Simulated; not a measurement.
# Which input was changed?

Model: crystal pulling from the melt: segregation, interface stability, heat balance and point-defect regime. Computed by a small Python program. Command: `OMP_NUM_THREADS=1 python calculate.py 3005376 3005377 out.jsonl pull which`. One thread of a shared host (Intel(R) Xeon(R) Processor @ 2.30GHz), about 0.1 s of CPU time with the checks.

A dilute solute; steady pulling with a flat interface unless it is found unstable.

Inputs (values chosen for the exercise, modelled on antimony in silicon):
```
quantity                         value          unit
equilibrium coefficient k0       0.024             -
initial melt concentration C0  1.9e+18        1/cm^3
diffusivity in the melt D      0.00023        cm^2/s
kinematic viscosity nu          0.0039        cm^2/s
crystal rotation                     2           rpm
pull rate V                        1.3        mm/min
gradient in the melt G_L            17          K/cm
solid conductivity k_S            22.1       W/(m K)
melt conductivity k_L             62.7       W/(m K)
latent heat per volume L          4250        J/cm^3
melting point T_m                 1685             K
interface energy gamma            0.44         J/m^2
frozen fraction g                 0.24             -
critical ratio xi_c               0.15  mm^2/(min K)
evaporation number beta           0.59             -
```

Loss from the melt surface: evaporation.

Constants: k_B = 1.380649e-23 J/K.

Method:
- delta = 1.61 D^(1/3) nu^(1/6) omega^(-1/2), omega = 2 pi rpm/60; k_eff = k0/[k0 + (1 - k0) exp(-V delta/D)] (Burton, Prim and Slichter); the melt at the interface is enriched by k_eff/k0.
- Axial profile: C_s = k_eff C0 (1 - g)^(k_eff - 1 + beta), where beta, the evaporation velocity times the free melt area over the volume growth rate, is taken constant; bulk melt C_L = C_s/k_eff. Usable fraction: the g at which C_s has changed by 30 % from its first value (0.99 at most).
- k_S G_S = k_L G_L + L V; the largest rate for this G_S, with G_L = 0, is k_S G_S/L. Voronkov: the crystal grows vacancy-rich if V/G_S > xi_c and interstitial-rich if below; at fixed G_L the neutral rate solves V = xi_c G_S(V).
- Liquidus slope per concentration (van 't Hoff): |m| = k_B T_m^2 (1 - k0)/L. Solute gradient at the interface: G_C = (V/D) C_s (1 - k0)/k0. Constitutional supercooling sets in when |m| G_C > G_L. Critical C_s from the equality.
- Mullins-Sekerka for a thick solute layer: a ripple of wave number w grows if S(w) = -Gam w^2 - G* + |m| G_C (w* - V/D)/(w* - (1 - k0) V/D) > 0, Gam = gamma T_m/L, G* = (k_S G_S + k_L G_L)/(k_S + k_L), w* = V/(2D) + sqrt((V/(2D))^2 + w^2).
- The critical C_s is that at which the maximum of S over w is zero.

Question. One of these inputs alone was changed, within the range given: equilibrium coefficient k0 (0.012 to 0.048); initial melt concentration C0 (9.5e+17 to 3.8e+18); solid conductivity k_S (11.05 to 44.2); melt conductivity k_L (31.35 to 125.4). Which one, and to what value?

Results:
```
run     gradient in the solid G_S (K/cm)  critical C_s, Mullins-Sekerka (1/cm^3)  C_s (1/cm^3)
before                           89.8974                            1.049883e+19  1.093356e+17
after                           101.4359                            1.041143e+19  1.093356e+17
```

Answer.

Each candidate set to reproduce gradient in the solid G_S, and what it then gives:
```
candidate                                   range searched  value needed  critical C_s, Mullins-Sekerka (1/cm^3)  C_s (1/cm^3)
equilibrium coefficient k0                  0.012 to 0.048     no effect                                       -             -
initial melt concentration C0 (1/cm^3)  9.5e+17 to 3.8e+18     no effect                                       -             -
solid conductivity k_S (W/(m K))             11.05 to 44.2         19.59                              1.0819e+19    1.0934e+17
melt conductivity k_L (W/(m K))             31.35 to 125.4         77.70                              1.0411e+19    1.0934e+17
```

Only melt conductivity k_L fits every result: it went from 62.7 to 77.7 W/(m K). The next best candidate, solid conductivity k_S, misses one result by 3.9 %.

Caution: the onset wavelength exceeds the stirred boundary layer, so flow cuts off the solute field assumed in this theory.
